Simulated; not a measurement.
# From one set of inputs to another, one input at a time

Model: low-temperature mobility of a two-dimensional electron gas with static screening. Computed by a small Python program. Command: `OMP_NUM_THREADS=1 python calculate.py 3004297 3004298 out.jsonl twodeg ladder`. One thread of a shared host (Intel(R) Xeon(R) Processor @ 2.30GHz), about 0.03 s of CPU time with the checks.

One subband is filled, the gas is degenerate and scatters at the Fermi circle; one permittivity serves on both sides of the interface. All formulas are in SI units, masses times m_0. Piezoelectric and polar phonons are left out, and n_s is taken as set by a gate, independent of N_i.

The inputs printed are set A. Set A is modelled on a GaAs heterojunction; the values taken over come from a set modelled on an InAs channel. Inputs not listed in the table keep their values of set A, so the rows need not describe a real material.

Inputs (values chosen for the exercise, modelled on a GaAs heterojunction):
```
quantity                                        value    unit
in-plane mass m                                0.0668     m_0
mass across the layer m_z                      0.0675     m_0
permittivity eps                                 12.8       -
valley degeneracy g_v                               1       -
sheet density n_s                             6.5e+11  1/cm^2
depletion charge N_d                          2.1e+10  1/cm^2
roughness height Delta                           0.56      nm
correlation length Lambda                         1.7      nm
remote charge density N_i                     6.5e+10  1/cm^2
distance d of the charges from the interface      5.6      nm
density rho                                      5320  kg/m^3
sound velocity v_l                               5350     m/s
deformation potential D_A                          12      eV
temperature T                                      10       K
```

Wave function: Fang-Howard. Roughness spectrum: exponential.

Constants: m_0 = 9.1093837015e-31 kg; e = 1.602176634e-19 C; eps_0 = 8.8541878128e-12 F/m; hbar = 1.054571817e-34 J s; k_B = 1.380649e-23 J/K.

Method:
- k_F = sqrt(2 pi n_s/g_v); E_F = hbar^2 k_F^2/(2 m); q_TF = g_v m e^2/(2 pi eps eps_0 hbar^2); Fang-Howard parameter b = [12 m_z e^2 (N_d + 11 n_s/32)/(eps eps_0 hbar^2)]^(1/3), mean depth 3/b; effective field F = e (N_d + n_s/2)/(eps eps_0).
- Form factors with u = q/b: screening G(q) = [1 + 9u/8 + 3u^2/8]/(1 + u)^3, remote charge P(q) = exp(-q d)/(1 + u)^3. Dielectric function eps(q) = 1 + q_TF G(q)/q, with q = 2 k_F sin(theta/2).
- Roughness: <|U|^2> = (e F)^2 S(q), S = pi Delta^2 Lambda^2/(1 + q^2 Lambda^2/2)^(3/2).
- 1/tau_t = (m/(pi hbar^3)) int_0^pi (1 - cos theta) <|U|^2>/eps(q)^2 dtheta; the quantum rate 1/tau_q drops the factor (1 - cos theta); 200 Gauss-Legendre points in s with theta = pi s^2, s from 0 to 1; mu = e tau_t/m.
- Remote charges: <|U|^2> = N_i [e^2 P(q)/(2 eps eps_0 q)]^2.
- Unscreened deformation potential in equipartition: 1/tau = m D_A^2 k_B T I/(rho v_l^2 hbar^3), I = int |psi|^4 dz = 3 b/16 for the Fang-Howard function (used for both wave-function options); mu = e tau/m. Bloch-Grueneisen temperature T_BG = 2 hbar v_l k_F/k_B.
- At the Fermi circle the rates add, so 1/mu is the sum; sheet resistance 1/(n_s e mu); mean free path hbar k_F mu/e; the quantum time adds the rates 1/tau_q, with the isotropic acoustic rate e/(m mu).

Each row keeps all changes above it:
```
input moved                                           from       to  roughness mobility (cm^2/(V s))  Dingle ratio tau_t/tau_q  sheet resistance (ohm)
set A                                                    -        -                       5.2819e+05                     8.334                  28.803
depletion charge N_d (1/cm^2)                      2.1e+10  3.7e+10                       4.8485e+05                     7.920                  30.657
distance d of the charges from the interface (nm)      5.6      5.1                       4.8485e+05                     7.971                  31.477
deformation potential D_A (eV)                          12      6.9                       4.8485e+05                     8.625                  28.775
in-plane mass m (m_0)                               0.0668   0.0305                       1.9382e+06                    20.019                   8.680
remote charge density N_i (1/cm^2)                 6.5e+10  1.2e+12                       1.9382e+06                    45.416                  68.881
mass across the layer m_z (m_0)                     0.0675   0.0292                       1.8784e+06                    54.666                  52.782
permittivity eps                                      12.8     14.9                       2.4843e+06                    63.230                  41.943
```

Where does the difference come from?

Roughness mobility goes from 528000 to 2.48e6, a factor 4.70 in all. The largest single move comes from in-plane mass m (a factor 4.00). Dingle ratio tau_t/tau_q goes from 8.33 to 63.2, a factor 7.59 in all. The largest single move comes from in-plane mass m (a factor 2.32). Sheet resistance goes from 28.8 to 41.9, a factor 1.46 in all. The largest single move comes from remote charge density N_i (a factor 7.94), and in-plane mass m works against it (a factor 0.302). The single moves hold for this order of the switches; the total does not depend on the order.

Caution (all rows): T is below the Bloch-Grueneisen temperature T_BG, so equipartition fails: the acoustic mobility is only a lower bound and the acoustic share of 1/mu is overstated. Caution (rows in-plane mass m, remote charge density N_i, mass across the layer m_z, permittivity eps): E_F exceeds 1.1 (hbar^2 e^2 F^2/2 m_z)^(1/3), of the order of the first subband spacing (1.75 times that in a triangular well, less with self-consistent band bending), so a second subband may fill.

Extremes, crossings and ranges named in words are read from the listed rows.
